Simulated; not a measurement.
# Worked calculation: strained alloy layer of AlAs and GaAs on (001) GaAs, model-solid band line-up

A small program, about 0.01 s, one thread, Intel Xeon 2.30GHz (shared host): `OMP_NUM_THREADS=1 python calculate.py 2690054 2690055 out.jsonl` Printed values are rounded.

The layer is x parts of the first compound and 1 - x of the second, grown coherently on the second as substrate and barrier. Rows of the table: lattice constant a, average valence level Ea on an absolute scale, spin-orbit splitting so, gaps at Gamma, X and L, hydrostatic deformation potentials av and ac (Gamma), shear potential b, elastic constants, electron and heavy-hole (along z) masses. All are interpolated linearly in x; gaps get -C x (1 - x), taken wholly in the conduction band; real line-ups can differ from this model by 0.1 eV or more.

Inputs (values chosen for the exercise): fraction of the first compound in the layer x = 0.21; bowing of the Gamma gap CG = 0.37 eV; bowing of the X gap CX = 0.055 eV; bowing of the L gap CL = 0 eV.

## Relaxed alloy and strain

Binary compounds, values chosen for the exercise:
```
              close to AlAs  close to GaAs
a (angstrom)          5.661          5.653
Ea (eV)               -7.49          -6.92
so (eV)               0.276          0.343
EG (eV)                2.97           1.41
EX (eV)                2.16           1.88
EL (eV)                2.37           1.71
av (eV)                 2.5           1.17
ac (eV)               -5.59          -7.23
b (eV)                -1.52          -1.71
c11 (GPa)               126            119
c12 (GPa)                54           54.5
me (m0)               0.148          0.067
mh (m0)               0.473          0.346
```

In-plane strain e = (a_substrate - a)/a, e_z = -2 (c12/c11) e, volume change 2 e + e_z.

a = 5.65468 angstrom
Gamma gap = 1.67622 eV
X gap = 1.92968 eV
L gap = 1.84860 eV
e = -0.0297099 %
e_z = 0.0268294 %
volume change = -0.0325904 %

The relaxed alloy has its lowest gap at Gamma (direct). The layer is under compressive in-plane strain.

## Band edges and offsets

In-plane strain e = (a_substrate - a)/a, e_z = -2 (c12/c11) e, volume change 2 e + e_z. With v = 2 e + e_z and d = 2 b (e_z - e): Eav = Ea + av v; E_hh = Eav + so/3 - d/2; E_lh = Eav - so/6 + d/4 + sqrt(so^2 + so d + 9 d^2/4)/2; E_c = Ea + so/3 + EG + ac v (Gamma). Substrate: E_v = Ea + so/3, E_c = E_v + EG. Well depths: dEc = E_c(substrate) - E_c, dEhh = E_hh - E_v(substrate), dElh likewise; strained Gamma gap E_c - max(E_hh, E_lh); positive values confine carriers in the layer.

d = -0.00188853 eV
E_hh = -6.92958 eV
E_lh = -6.93147 eV
E_c = -5.25160 eV
strained Gamma gap = 1.67799 eV
dEc = -0.144071 eV
dEhh = -0.123918 eV
dElh = -0.125801 eV

The heavy-hole band lies on top, by 1.88 meV. At Gamma the line-up is type I, the layer is a barrier for both carriers.

## Critical thickness

In-plane strain e = (a_substrate - a)/a. Matthews-Blakeslee for 60-degree dislocations in a single layer: hc = k (ln(hc/bv) + 1), k = bv (1 - nu/4)/(4 pi |e| (1 + nu)), nu = c12/(c11 + c12), bv = a/sqrt(2); the larger root.

nu = 0.311069
bv = 0.399846 nm
hc = 629.979 nm

The layer, Lw = 12.1 nm, is thinner than hc, so it stays coherent by this criterion.

Timing: the run behind this needed under 0.01 s of wall time on one thread of Intel Xeon at 2.3 GHz. The machine was shared with other jobs, which can slow a run.
